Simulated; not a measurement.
# From radius r back to time t

Model: diffusion-limited precipitation (Ham) of oxygen in silicon, with curvature and internal gettering. Computed by a small Python program. Command: `OMP_NUM_THREADS=1 python calculate.py 3014986 3014987 out.jsonl oxyprecip inv`. One thread of a shared host (Intel(R) Xeon(R) Processor @ 2.30GHz), about 0.02 s of CPU time with the checks.

N equal spheres grow from a supersaturated solution; each draws the steady flux of an isolated sphere, and the matrix concentration C falls as they grow.

Inputs (values chosen for the exercise, modelled on interstitial oxygen and iron in Czochralski silicon):
```
quantity                                 value    unit
oxygen concentration C0                  9e+17  1/cm^3
solubility prefactor                   8.8e+22  1/cm^3
solubility energy                         1.52      eV
diffusion prefactor                       0.11  cm^2/s
diffusion energy                          2.54      eV
oxygen density in the precipitate C_p  4.6e+22  1/cm^3
interface energy gamma                    0.55   J/m^2
precipitate density N                  9.1e+08  1/cm^3
starting radius r0                         2.9      nm
temperature T                              800       C
```

Constants: k_B = 8.617333262e-05 eV/K; k_B = 1.380649e-23 J/K.

Method:
- C* and D are prefactor x exp(-energy/(k_B T)); S = C0/C*; capillary length l = 2 gamma/(C_p k_B T); critical radius r_c = l/ln S (strain ignored).
- Temperatures in kelvin are T(C) + 273.15.
- dr/dt = D (C - C* exp(l/r))/(C_p r), C = C0 - (4 pi/3) N C_p (r^3 - r0^3), integrated adaptively (tolerance 1e-10); oxygen precipitated = C0 - C, its share of the excess = (C0 - C)/(C0 - C*).

Problem. A run gave the result below. Find the time t, known to lie between 1.6 and 3 h.

radius r = 3.529334 nm

Solution.

Each step takes the trial c = (a f_b - b f_a)/(f_b - f_a), f being the result less the target and a, b, c the logarithms of the listed values; c replaces end b, the old b replaces a if the sign of f changed, and otherwise f_a is halved.

Scan of the range:
```
time t (h)  radius r (nm)
1.60              3.36131
1.78              3.40932
1.97              3.45929
2.19              3.51626
2.43              3.57738
2.70              3.64492
3.00              3.71853
```

False position (Illinois rule, in the logarithm of the input) inside the bracket:
```
step    end a    end b    trial  radius r (nm)
1     2.19000  2.43000  2.23927        3.52889
2     2.43000  2.23927  2.24094        3.52932
3     2.43000  2.24094  2.24105        3.52935
4     2.24094  2.24105  2.24100        3.52933
```

Radius r rises at every point of a 13-point scan of the range (every second point is shown), so one value fits; it is bracketed by 2.19 and 2.43. Answer: time t = 2.241 h.
